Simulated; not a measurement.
Inputs raised by 2 %, one at a time: interdiffusion of a quantum well during annealing: blurred potential and shift of the confined levels. Computed by a small Python program. Command: `OMP_NUM_THREADS=1 python calculate.py 3020669 3020670 out.jsonl qwi sens`. One thread of a shared host (Intel(R) Xeon(R) Processor @ 2.30GHz), about 0.08 s of CPU time with the checks.

A square well of width w is blurred by Fick diffusion with a constant coefficient; band offsets are linear in composition, masses are uniform, and strain and excitons are ignored.

Inputs (values chosen for the exercise, modelled on GaAs in AlGaAs): well width w = 12 nm; electron mass m_e = 0.0643 m_0; hole mass m_h = 0.381 m_0; conduction offset V_c = 0.18 eV; valence offset V_v = 0.17 eV; prefactor D0 = 2.5 cm^2/s; activation energy E = 3.82 eV; anneal temperature T = 920 C; anneal time t = 71 s.

Constants: k_B = 8.617333262e-05 eV/K; hbar^2/(2 m_0) = 3.80998212 eV angstrom^2.

Method:
- D = D0 exp(-E/(k_B T)); L = sqrt(D t); share of well material at the centre erf(w/(4L)); 1 nm = 1e-7 cm.
- Temperatures in kelvin are T(C) + 273.15.
- Square well, ground state: take the lowest root of k tan(k w/2) = kappa, k^2 = E/c, kappa^2 = (V - E)/c, c = hbar^2/(2m) with hbar^2/(2 m_0) in eV angstrom^2.
- With L = sqrt(D t) and the share at the centre erf(w/(4L)). After the anneal: V(z) = V {1 - (1/2)[erf((w/2 - z)/(2L)) + erf((w/2 + z)/(2L))]}, energies counted from the original well bottom. Finite differences on 3000 points over |z| < w/2 + 6L + 25 nm; shifts are taken against the same grid with cell-averaged square steps.
- Rise of the bottom = V (1 - share at the centre). Overlap = |<electron|hole>|^2.

Runs; columns: (1) input moved; (2) from; (3) to; (4) shift of the electron level (meV); (5) shift of the hole level (meV); (6) electron level before the anneal (meV); (7) share at the centre:
```
(1)                           (2)      (3)    (4)    (5)    (6)     (7)
base run                        -        -  6.468  4.039  23.68  0.9998
well width w (nm)              12    12.24  6.205  3.816  22.99  0.9999
hole mass m_h (m_0)         0.381  0.38862  6.468  4.011  23.68  0.9998
conduction offset V_c (eV)   0.18   0.1836  6.585  4.039  23.80  0.9998
valence offset V_v (eV)      0.17   0.1734  6.468  4.091  23.68  0.9998
prefactor D0 (cm^2/s)         2.5     2.55  6.591  4.126  23.68  0.9998
anneal time t (s)              71    72.42  6.591  4.126  23.68  0.9998
```

Exponents ln(y'/y) / ln(x'/x):
```
input                  shift of the electron level  shift of the hole level  electron level before the anneal  share at the centre
well width w                                -2.096                   -2.868                            -1.514                0.003
hole mass m_h                                0.000                   -0.351                             0.000                0.000
conduction offset V_c                        0.905                    0.000                             0.244                0.000
valence offset V_v                           0.000                    0.646                             0.000                0.000
prefactor D0                                 0.951                    1.076                             0.000               -0.002
anneal time t                                0.951                    1.076                             0.000               -0.002
```

Among the inputs moved here: shift of the electron level answers most in size to well width w (exponent -2.096), next to prefactor D0 (+0.951); its exponent is below 0.0005 for hole mass m_h, valence offset V_v. Shift of the hole level answers most in size to well width w (exponent -2.868), next to prefactor D0 (+1.076); its exponent is below 0.0005 for conduction offset V_c. Electron level before the anneal answers most in size to well width w (exponent -1.514), next to conduction offset V_c (+0.244); its exponent is below 0.0005 for hole mass m_h, valence offset V_v, prefactor D0, anneal time t. Share at the centre hardly depends on these (all exponents below 0.005).

Caution (all rows): the well mass is used in the barriers too; a heavier barrier mass would lower these levels.
